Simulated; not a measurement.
Self-consistent Fermi level with native defects, at growth and after a quench: one step, computed by a small program. Command: `OMP_NUM_THREADS=1 python calculate.py 3013806 3013807 out.jsonl scfermi walk`. One thread of a shared host (Intel(R) Xeon(R) Processor @ 2.30GHz), about 0.05 s of CPU time with the checks.

Energies are counted from the top of the valence band (VBM); when the gap shrinks with temperature the conduction band moves and the levels stay. The added dopant is taken as fully ionised. D and A draw on one reservoir with opposite signs, as the two vacancies of a compound do.

Question. Bands at growth. E_g(T) = E_g - slope x max(0, T - 300 K). N_c = 2 M_c (2 pi m_e k_B T/h^2)^(3/2) and N_v = 2 (2 pi m_h k_B T/h^2)^(3/2), masses in units of m_0. At growth T = T_g.

Inputs (values chosen for the exercise, with bands modelled on ZnSe): gap E_g at 300 K = 2.69 eV; slope -dE_g/dT above 300 K = 0.00059 eV/K; electron mass m_e = 0.144 m_0; valleys M_c = 1; hole mass m_h = 0.775 m_0; growth temperature T_g = 1420 K.

Added shallow dopant: donor.

Constants: m_0 = 9.1093837015e-31 kg; k_B = 1.380649e-23 J/K; h = 6.62607015e-34 J s; k_B = 8.617333262e-05 eV/K.

Give: E_g(T_g); N_c(T_g); N_v(T_g); k_B T_g.

Answer.

E_g(T_g) = 2.0292 eV

N_c(T_g) = 1.412e+19 cm^-3

N_v(T_g) = 1.763e+20 cm^-3

k_B T_g = 0.1224 eV
